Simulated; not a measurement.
Inside a calculation. Model: speciation in dilute and buffered hydrofluoric acid, oxide etch rate and bath loading. Computed by a small Python program that keeps every step. Command: `OMP_NUM_THREADS=1 python calculate.py 3120029 3120030 out.jsonl hfetch walk`. One thread of a shared host (Intel(R) Xeon(R) Processor @ 2.30GHz), about 0.01 s of CPU time with the checks. Intermediate numbers are printed to about 7 digits and carried at full precision; extremes and crossings named in words are read from the listed rows.

Concentrations stand for activities, NH4+ and Cl- are spectators, and water ionisation is neglected. H, F and HF2 denote the ions H+, F- and HF2-. The base temperature is 298 K.

Inputs (values chosen for the exercise, of the order of those for thermal oxide at room temperature):
```
quantity,value,unit
HF added,0.12,mol/L
NH4F added,0,mol/L
HCl added,0.37,mol/L
K1 = [H][F]/[HF],0.00073,mol/L
K2 = [HF2]/([HF][F]),3.58,L/mol
K3 = [H2F2]/[HF]^2,0,L/mol
rate constant of neutral HF k_a,12,nm L/(min mol)
rate constant of HF2 k_b,64,nm L/(min mol)
activation energy,0.36,eV
temperature error,1.6,K
oxide removed per wafer,210,nm
wafer diameter,15,cm
bath volume,10,L
wafers processed,100,-
```

Constants: k_B = 8.617333262e-05 eV/K.

## One trial

Fluoride balance: [HF] + [F] + 2 [HF2] + 2 [H2F2] = HF added + NH4F added. Acid balance: [H] + [HF] + [HF2] + 2 [H2F2] = HF added + HCl added. For a trial [H], [HF] = [H][F]/K1, and the fluoride balance is a quadratic in [F]. Take pH = 3. The residual is the left side of the acid balance less the right.

[F] = 0.04298771 mol/L

[HF] = 0.05888727 mol/L

[HF2] = 0.009062514 mol/L

[H2F2] = 0 mol/L

residual = -0.4210502 mol/L

The residual is negative, so the pH lies below 3.

## Bisection in pH

Ten halvings of the interval from -1 to 7; a positive residual moves the lower end up.

Steps:
```
step,low,high,trial pH,residual (mol/L)
1,-1.000000,7.0000,3.000000,-4.210502e-01
2,-1.000000,3.0000,1.000000,-2.712307e-01
3,-1.000000,1.0000,0.000000,6.298750e-01
4,0.000000,1.0000,0.500000,-5.416606e-02
5,0.000000,0.5000,0.250000,1.921193e-01
6,0.250000,0.5000,0.375000,5.140077e-02
7,0.375000,0.5000,0.437500,-5.167166e-03
8,0.375000,0.4375,0.406250,2.210127e-02
9,0.406250,0.4375,0.421875,8.222237e-03
10,0.421875,0.4375,0.429688,1.467429e-03
```

## Equilibrium

The root is refined to 1e-13 in pH = -log10 [H].

pH = 0.4314034

[F] = 2.356793e-04 mol/L

[HF] = 0.1195626 mol/L

[HF2] = 1.008788e-04 mol/L

[H2F2] = 0 mol/L

The largest share of the fluorine, 100 %, is in HF.

## Etch rate

Rate = k_a ([HF] + 2 [H2F2]) + k_b [HF2], an empirical two-term form. Time = oxide/rate; a temperature error changes the rate by exp((E_a/k_B)(1/298 - 1/(298 + error))) - 1.

etch rate = 1.441207 nm/min

share of HF2 in the rate = 0.4479746 %

etch time = 8742.672 s

rate change from the temperature error = 7.774100 %

## Trading HF for NH4F at fixed fluoride

Total fluoride is held at HF + NH4F added, without HCl; x is the share added as HF.

Against x:
```
x,pH,[F] (mol/L),[HF] (mol/L),[HF2] (mol/L),rate (nm/min)
0.05,4.557747,0.1123150,0.0042596,0.001712727,0.160730
0.15,4.002668,0.0974689,0.0132701,0.004630468,0.455592
0.30,3.572942,0.0765789,0.0280443,0.007688406,0.828589
0.40,3.352201,0.0636222,0.0387334,0.008822205,1.029422
0.50,3.148822,0.0514828,0.0500631,0.009227051,1.191288
0.60,2.948886,0.0402068,0.0619570,0.008918109,1.314243
0.75,2.631072,0.0251086,0.0804317,0.007229892,1.427893
0.90,2.258560,0.0129671,0.0979398,0.004546575,1.466258
1.00,1.983870,0.0075088,0.1067520,0.002869639,1.464680
```

[HF2] is largest at x = 0.5 and the rate at x = 0.9 among these rows; HF2 needs both HF and F. At its best the mixture etches 1.00 times as fast as HF alone.

## Bath loading

Loading: SiO2 + 6 HF -> 2 H + SiF6(2-) + 2 H2O. With y mol/L of oxide dissolved, 6 y of fluoride is bound and 4 y of acid is used up: the balances use fluoride - 6 y and acid - 4 y. y = wafers x area x thickness x 0.03745 mol/cm^3/volume, one face of each wafer.

oxide dissolved y = 1.389772 mmol/L

pH after loading = 0.4281934

rate after loading = 1.340793 nm/min

change of the rate = -6.967361 %

Checks made by the program: charge balance [H] + [NH4] = [F] + [HF2] + [Cl] (relative difference below 1e-10).
